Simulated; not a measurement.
Changing the depth of the damage R_p: transient enhanced diffusion after implantation: plus-n interstitials, dissolving clusters and loss to the surface. Computed by a small Python program. Command: `OMP_NUM_THREADS=1 python calculate.py 3018470 3018471 out.jsonl ted sweep`. One thread of a shared host (Intel(R) Xeon(R) Processor @ 2.30GHz), about 0.01 s of CPU time with the checks.

The implant leaves n Q interstitials in clusters at depth R_p. While clusters last they hold the free interstitials at a supersaturation S = C_I/C_I*; interstitials drain to the surface, and the part f_I of the dopant diffusion that uses interstitials speeds up in proportion to S.

Inputs (values chosen for the exercise, modelled on arsenic in silicon):

| quantity | value | unit |
|---|---|---|
| dopant prefactor D0 | 10.5 | cm^2/s |
| dopant activation energy E | 4 | eV |
| interstitial share f_I of the diffusion | 0.4 | - |
| prefactor of D_I C_I* | 1.6e+26 | 1/(cm s) |
| activation energy of D_I C_I* | 4.9 | eV |
| prefactor S0 of the supersaturation | 6.1e-05 | - |
| energy E_S of the supersaturation | 1.5 | eV |
| implant dose Q | 7.6e+13 | 1/cm^2 |
| interstitials kept per ion n | 1 | - |
| surface recombination length L_s | 8.5 | nm |
| starting width of the dopant profile sigma_0 | 9.8 | nm |
| anneal (peak) temperature T | 975 | C |
| hold time t | 2.5 | s |

Anneal: isothermal.

Constants: k_B = 8.617333262e-05 eV/K.

Method:
- D* = D0 exp(-E/(k_B T)); D_I C_I* = P0 exp(-E_I/(k_B T)); S = 1 + S0 exp(E_S/(k_B T)); flux to the surface J = D_I C_I* (S - 1)/(R_p + L_s); D/D* = f_I S + (1 - f_I)/S, taking vacancies as depleted to 1/S. 1 nm = 1e-7 cm.
- Temperatures in kelvin are T(C) + 273.15.
- The clusters last tau = n Q/J. If they dissolve fully at this T, the extra budget is (D/D* - 1) D* tau.
- Isothermal: T is constant for the time t. Integrate dN/dt = -J while N > 0 from N = n Q, and d(Dt)/dt = D* (D/D*) while N > 0, D* afterwards; sigma^2 = sigma_0^2 + 2 (Dt).

One run for each value:

| depth of the damage R_p (nm) | duration tau (s) | extra budget if complete (cm^2) | final width sigma (nm) |
|---|---|---|---|
| 2.0 | 0.44 | 8.827e-15 | 9.91 |
| 4.1 | 0.53 | 1.059e-14 | 9.93 |
| 8.4 | 0.70 | 1.421e-14 | 9.96 |
| 17.0 | 1.06 | 2.144e-14 | 10.03 |
| 35.0 | 1.81 | 3.657e-14 | 10.18 |
| 72.0 | 3.35 | 6.767e-14 | 10.32 |
| 150.0 | 6.61 | 1.332e-13 | 10.32 |
| 300.0 | 12.86 | 2.593e-13 | 10.32 |

What does the table show, and why?

Over the rows, duration tau (s) rises from 0.438 to 12.9 (exponent d ln y / d ln x 0.25 between the first rows and 0.96 between the last); extra budget if complete (cm^2) rises from 8.83e-15 to 2.59e-13 (exponent d ln y / d ln x 0.25 between the first rows and 0.96 between the last); final width sigma (nm) rises from 9.91 to 10.3, flat over part of the range. Both scale with R_p + L_s, so well below L_s = 8.5 nm a shallower implant gains little.

Caution (all rows): at doses this high heavy ions amorphise the silicon, boron forms immobile clusters with interstitials, and loops may form; each changes the number of interstitials released. Caution (all rows): a constant S is a simplification: real clusters ripen, so S falls during the anneal; extrinsic diffusion, dopant clustering and the effect of the surface on the dopant profile are ignored.
